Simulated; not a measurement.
# Changing the interface-state density D

Model: Schottky barrier with interface states (Cowley-Sze model), image lowering and contact resistance. Computed by a small Python program. Command: `OMP_NUM_THREADS=1 python calculate.py 3031321 3031322 out.jsonl pinning sweep`. One thread of a shared host (Intel(R) Xeon(R) Processor @ 2.30GHz), about 0.03 s of CPU time with the checks.

An n-type semiconductor under a metal. The barrier lies between the Schottky-Mott limit phi_M - chi and the Bardeen limit E_g - E_n, E_n being the neutrality level of the interface states; the space-charge term of the full Cowley-Sze expression is left out.

Inputs (values chosen for the exercise, with gap, mass and screening modelled on GaN):

| quantity | value | unit |
|---|---|---|
| gap E_g | 3.44 | eV |
| electron affinity chi | 4.03 | eV |
| metal work function phi_M | 4.27 | eV |
| neutrality level E_n above the valence band | 2.41 | eV |
| dipole layer thickness delta | 0.21 | nm |
| dipole layer constant eps_i | 1 | - |
| dielectric constant eps_s | 9.87 | - |
| electron mass m_e | 0.207 | m_0 |
| valleys M_c | 1 | - |
| donor density N | 7.1e+17 | cm^-3 |
| temperature T | 300 | K |
| reverse bias V_r | 2.4 | V |

Pinning factor from: interface states.

Constants: e = 1.602176634e-19 C; eps_0 = 8.8541878128e-12 F/m; k_B = 8.617333262e-05 eV/K; m_0 = 9.1093837015e-31 kg; k_B = 1.380649e-23 J/K; h = 6.62607015e-34 J s; hbar = 1.054571817e-34 J s.

Method:
- S = 1/(1 + e^2 D delta/(eps_i eps_0)); for D per eV, e^2 D is the number e x D in SI units, with 1 cm^-2 = 1e4 m^-2.
- phi_B = S (phi_M - chi) + (1 - S)(E_g - E_n); the hole barrier is E_g - phi_B.
- N_c = 2 M_c (2 pi m_e k_B T/h^2)^(3/2); xi = E_c - E_F solves N = N_c F_1/2(-xi/k_B T) (bisection; full ionisation).
- F_1/2(eta) = (2/sqrt(pi)) int_0^infinity sqrt(x)/(1 + exp(x - eta)) dx, by the trapezoid rule in t = sqrt(x) with step 0.02 up to t = 12 (for eta < -12 by exp(eta) - exp(2 eta)/2^(3/2)).
- V_bi = phi_B - xi; W = sqrt(2 eps_s eps_0 (V_bi + V_r - k_B T/e)/(e N)); field at the metal E_m = e N W/(eps_s eps_0); image lowering sqrt(e E_m/(4 pi eps_s eps_0)).
- A* = 4 pi e m_e M_c k_B^2/h^3 (a simple valley count); J_s = A* T^2 exp(-phi/k_B T).
- J_0 uses phi_B; the reverse current uses phi_B less the image lowering, times 1 - exp(-V_r/k_B T).
- E_00 = (e hbar/2) sqrt(N/(m_e eps_s eps_0)), E_0 = E_00 coth(E_00/k_B T); scaling form of the contact resistivity rho_c = (k_B/(e A* T)) exp(phi_B/E_0), which is the thermionic result when E_00 << k_B T and keeps only the leading exponential of tunnelling when E_00 >> k_B T; image lowering is left out of it.

One run for each value:

| interface-state density D (cm^-2 eV^-1) | pinning factor S | barrier phi_B (eV) | J_0 (A/cm^2) | contact resistivity rho_c (ohm cm^2) |
|---|---|---|---|---|
| 1.00e+11 | 0.9962 | 0.243 | 1.853e+02 | 8.259e-05 |
| 3.00e+11 | 0.9887 | 0.249 | 1.474e+02 | 1.025e-04 |
| 1.00e+12 | 0.9634 | 0.269 | 6.798e+01 | 2.129e-04 |
| 3.00e+12 | 0.8977 | 0.321 | 9.122e+00 | 1.419e-03 |
| 1.00e+13 | 0.7246 | 0.458 | 4.611e-02 | 2.090e-01 |
| 3.00e+13 | 0.4673 | 0.661 | 1.772e-05 | 3.509e+02 |
| 3.00e+14 | 0.0806 | 0.966 | 1.309e-10 | 2.457e+07 |
| 1.00e+15 | 0.0256 | 1.010 | 2.438e-11 | 1.201e+08 |

Give the missing row, interface-state density D (cm^-2 eV^-1) = 1.00e+14.

Computed row; columns: (1) interface-state density D (cm^-2 eV^-1); (2) pinning factor S; (3) barrier phi_B (eV); (4) J_0 (A/cm^2); (5) contact resistivity rho_c (ohm cm^2):
```
(1)          (2)    (3)        (4)        (5)
1.00e+14  0.2083  0.865  6.481e-09  6.170e+05
```

Interpolating between the two neighbouring rows (the first column on a logarithmic scale, the others too where they are positive) misses most in J_0 (A/cm^2), by a factor of 5.7. Over the rows, pinning factor S falls from 0.996 to 0.0256 (exponent d ln y / d ln x -0.0069 between the first rows and -0.95 between the last); barrier phi_B (eV) rises from 0.243 to 1.01 (exponent d ln y / d ln x 0.022 between the first rows and 0.037 between the last); J_0 (A/cm^2) falls from 185 to 2.44e-11 (exponent d ln y / d ln x -0.21 between the first rows and -1.4 between the last).

Caution (rows 1.00e11, 3.00e11, 1.00e12, 3.00e12): the image lowering is a large part of the barrier, so these depletion and emission formulas are rough. Caution (all rows): E_00 = (e hbar/2) sqrt(N/(m_e eps_s eps_0)) is above 0.3 k_B T, so tunnelling through the barrier adds to the thermionic currents, most of all under reverse bias.
